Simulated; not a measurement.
# p-channel MOS with a buried SiGe layer: buried and surface channels, step by step

A small program, `OMP_NUM_THREADS=1 python calculate.py 2042127 2042128 out.jsonl`; Intel Xeon 2.30GHz, shared host, one thread, about 0.02 s. Printed values are rounded.

Gate, insulator, undoped silicon cap (tc), undoped SiGe layer (tw), n-type body with full ionisation. One permittivity for all semiconductor layers. u is the upward band bending at the top of the SiGe layer, where the buried holes p2 sit as a sheet; the surface holes p1 sit at the insulator. Each sheet is one two-dimensional band: p = D Vt ln(1 + exp(eta)), D = m m0 q/(pi hbar^2). E0 = Eg - Vt ln(Nc/Nd) is the height of the Fermi level above the valence edge in the neutral body. Cox = eps0 eox/tox.

Values chosen for this exercise; band and dielectric values close to those of silicon: temperature T = 300 K; band gap Eg = 1.11 eV; relative permittivity eps_r = 11.9; conduction-band density of states at T Nc = 2.83e19 cm^-3; relative permittivity of the gate insulator (close to silicon dioxide) eox = 3.9; insulator thickness tox = 3.8 nm; donor density of the body below the channel Nd = 1.5e18 cm^-3; flat-band voltage Vfb = 0.38 V; germanium fraction of the buried layer x = 0.52; valence-band offset per unit of x kv = 0.82 eV; silicon cap thickness tc = 2.1 nm; thickness of the SiGe layer tw = 9.1 nm; density-of-states mass of holes at the surface m1 = 0.59 m0; density-of-states mass of holes in the SiGe m2 = 0.34 m0; hole mobility at the surface u1 = 82 cm^2/(V s); hole mobility in the SiGe u2 = 340 cm^2/(V s); quantisation energy, taken equal in both channels Eq = 0.04 eV; gate voltage Vg = -1.08 V.

Constants: q = 1.602176634e-19 C, kB = 1.380649e-23 J/K, hbar = 1.054571817e-34 J s, m0 = 9.1093837015e-31 kg, Vt = kB T/q, eps0 = 8.8541878128e-14 F/cm where lengths are in cm. Results are converted to the units shown.

Range of the model: Fixed quantisation energies and sheet charges are rough: real levels rise with the field, and thin caps let the two channels merge.

## Starting value

u = 0.61 V.

u at the start = 0.61 V

## Iteration 1: new u

Depletion below the SiGe: u - Vt = q Nd W^2/(2 eps0 eps_r) + q Nd W tw/(eps0 eps_r); N_dep = Nd W; eta2 = (u + kv x - Eq - E0)/Vt; us = u + q (N_dep + p2) tc/(eps0 eps_r); eta1 = (us - Eq - E0)/Vt; Vg = Vfb - us - q (N_dep + p1 + p2)/Cox. Newton step u(new) = u - (Vg(u) - Vg)/s, s = dVg/du by central differences over 1e-6 V.

W = 15.2930 nm
N_dep = 2.29395e12 cm^-2
p2 = 7.68953e11 cm^-2
us = 0.707806 V
p1 = 4.48139e6 cm^-2
Vg(u) = -0.867832 V
s = -7.14999
u after iteration 1 = 0.639674 V

## Iteration 2: new u

As before.

W = 15.8206 nm
N_dep = 2.37310e12 cm^-2
p2 = 2.02139e12 cm^-2
us = 0.780001 V
p1 = 7.31527e7 cm^-2
Vg(u) = -1.17481 V
s = -14.0725
u after iteration 2 = 0.632936 V

## Iteration 3: new u

As before.

W = 15.7018 nm
N_dep = 2.35527e12 cm^-2
p2 = 1.64624e12 cm^-2
us = 0.760715 V
p1 = 3.46924e7 cm^-2
Vg(u) = -1.08623 V
s = -12.2395
u after iteration 3 = 0.632427 V

## Course of the iteration

Stop when the step is below 1e-10 V, or after 40 iterations.

Course of the iteration:
```
iteration  u before the step (V)   step (V)
1                           0.61     0.0297
2                       0.639674   -6.74e-3
3                       0.632936   -5.09e-4
4                       0.632427   -2.82e-6
5                       0.632424  -8.61e-11
```

Converged in 5 iterations.

## Hole sheets and mean mobility

converged u = 0.632424 V

Depletion below the SiGe: u - Vt = q Nd W^2/(2 eps0 eps_r) + q Nd W tw/(eps0 eps_r); N_dep = Nd W; eta2 = (u + kv x - Eq - E0)/Vt; us = u + q (N_dep + p2) tc/(eps0 eps_r); eta1 = (us - Eq - E0)/Vt; Vg = Vfb - us - q (N_dep + p1 + p2)/Cox. Share p2/(p1 + p2); mean mobility (u1 p1 + u2 p2)/(p1 + p2); field in the cap q (N_dep + p2)/(eps0 eps_r).

p2 = 1.62012e12 cm^-2
p1 = 3.28772e7 cm^-2
share in the SiGe = 99.9980 %
mean mobility = 339.995 cm^2/(V s)
field in the cap = 0.604292 MV/cm
drop across the cap = 0.126901 V

The drop across the cap is 0.298 of the offset kv x = 0.426 eV, so the surface is the shallower well for holes.
